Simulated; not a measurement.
What moves the results: virtual-crystal alloy A(1-x)B(x) in sp3s* tight binding. A value that a table varies takes the place of the one given here.

sp3s* tight binding, nearest neighbours only: anion (a) at 0, cation (c) at a/4 (1,1,1), orbitals s, px, py, pz, s* on each; k in units of 2 pi/a. With phases e_j = exp(i (pi/2) k.n_j) for n = (1,1,1), (1,-1,-1), (-1,1,-1), (-1,-1,1): g0 = (e1+e2+e3+e4)/4, g1 = (e1+e2-e3-e4)/4, g2 = (e1-e2+e3-e4)/4, g3 = (e1-e2-e3+e4)/4. The diagonal holds the levels Esa, Epa, Exa (s*) and Esc, Epc, Exc. Anion-cation block: <sa|sc> = Vss g0; <sa|xc> = Vsapc g1; <xa|sc> = -Vscpa g1; <xa|xc> = Vxx g0; <xa|yc> = <ya|xc> = Vxy g3, <xa|zc> = <za|xc> = Vxy g2, <ya|zc> = <za|yc> = Vxy g1; <s*a|xc> = Vxapc g1; <xa|s*c> = -Vpaxc g1; y and z take g2 and g3 in place of g1; s-s* and s*-s* vanish.

Virtual crystal: a(x) = (1 - x) aA + x aB (Vegard); the six levels are averaged linearly; the seven couplings follow Harrison's rule, V(x) a(x)^2 = (1 - x) V_A aA^2 + x V_B aB^2. No spin-orbit coupling and no disorder. Gaps are measured from the top of the valence band at Gamma; the Delta value is the minimum on (kx,0,0) for kx from 0.5 to 1.

Parameters, chosen for this exercise (A near a published set for InAs, B for AlAs; such sets place X and L only to about 0.5 eV; shifted at random, so the results belong to these values and not to a real crystal): aA = 6.063 angstrom (lattice constant of A); aB = 5.658 angstrom (of B); pA = (-9.559, 0.909, -2.733, 3.732, 7.381, 6.716, -5.624, 1.845, 4.464, 3.03, 5.452, 3.381, 3.918) eV (order Esa, Epa, Esc, Epc, Exa, Exc, Vss, Vxx, Vxy, Vsapc, Vscpa, Vxapc, Vpaxc); pB = (-7.552, 0.986, -1.165, 3.584, 7.495, 6.724, -6.686, 1.879, 4.305, 5.095, 5.517, 4.506, 5.009) eV (the same for B); x = 0.21 (fraction of B).

## Gaps across the alloy

Bowing b from E(x) = (1 - x) E(0) + x E(1) - b x (1 - x), taken at x = 0.5.

Gaps (eV):

| x | a (angstrom) | Gamma | Delta | L |
|---|---|---|---|---|
| 0.000 | 6.0630 | 0.4351 | 2.2735 | 1.3741 |
| 0.125 | 6.0124 | 0.7474 | 2.2472 | 1.5121 |
| 0.250 | 5.9618 | 1.0636 | 2.2284 | 1.6578 |
| 0.375 | 5.9111 | 1.3839 | 2.2177 | 1.8111 |
| 0.500 | 5.8605 | 1.7084 | 2.2158 | 1.9719 |
| 0.625 | 5.8099 | 2.0371 | 2.2231 | 2.1399 |
| 0.750 | 5.7592 | 2.3703 | 2.2401 | 2.3147 |
| 0.875 | 5.7086 | 2.7080 | 2.2642 | 2.4959 |
| 1.000 | 5.6580 | 3.0503 | 2.2725 | 2.6829 |

bowing (eV): Gamma 0.137, Delta 0.229, L 0.226

What does this show, and why?

The lowest valley changes from Gamma to the Delta line near x = 0.70 (linear estimate between rows). The bowing is +0.137 (Gamma), +0.229 (Delta) and +0.226 eV (L); a positive value means that the gap sags below the straight line. The virtual crystal leaves out the part of the bowing that comes from disorder and bond relaxation, and this model places the Delta and L valleys only roughly, so crossings, or their absence, can differ from those of the real alloy.

## Two ways to average the couplings

The gaps with the 1/a^2 rule and with a plain linear average of all thirteen parameters.

Gaps (eV):

| x | Gamma | Delta | L | Gamma, linear | Delta, linear | L, linear |
|---|---|---|---|---|---|---|
| 0.10 | 0.6846 | 2.2519 | 1.4839 | 0.6931 | 2.2495 | 1.4881 |
| 0.25 | 1.0636 | 2.2284 | 1.6578 | 1.0817 | 2.2248 | 1.6674 |
| 0.50 | 1.7084 | 2.2158 | 1.9719 | 1.7334 | 2.2140 | 1.9862 |
| 0.75 | 2.3703 | 2.2401 | 2.3147 | 2.3897 | 2.2410 | 2.3264 |
| 0.90 | 2.7760 | 2.2673 | 2.5329 | 2.7856 | 2.2662 | 2.5387 |

How do the results move?

At x = 0.5 the two rules differ by -25.0 (Gamma), +1.8 (Delta) and -14.3 meV (L), with lattice constants 6.68 % apart: in terms of bowing, b = 4 times the sag at x = 0.5, the rule adds +0.100, -0.007 and +0.057 eV. The ends x = 0 and 1 are the same under both rules.

## Composition and lattice constants

Gaps of the alloy. Each row changes one parameter from the base and keeps the others.

Results:

| case | gap Gamma (eV) | gap Delta (eV) | gap L (eV) | kx of the Delta minimum |
|---|---|---|---|---|
| base | 0.9620 | 2.2336 | 1.6103 | 1.000 |
| x = 0.26 | 1.0891 | 2.2272 | 1.6698 | 1.000 |
| aA = 6.184 angstrom | 0.9595 | 2.2344 | 1.6088 | 1.000 |
| aB = 5.771 angstrom | 0.9654 | 2.2326 | 1.6122 | 1.000 |

How do the results move?

The largest shifts from the base row, up to three for each result and ties (the steps differ in size, so this ranks the rows, not the parameters). gap Gamma (eV): x +0.1271, aB +0.0034, aA -0.0025. gap Delta (eV): x -0.0063, aB -0.0009, aA +0.0009. gap L (eV): x +0.0594, aB +0.0019, aA -0.0015. kx of the Delta minimum: unchanged at the printed digits by x, aA and aB. The lattice constants enter only through the weights of the couplings.

A small program; command `OMP_NUM_THREADS=1 python calculate.py 1481808 1481809 out.jsonl`; about 0.09 s on one thread of a shared Intel(R) Xeon(R) Processor @ 2.30GHz.
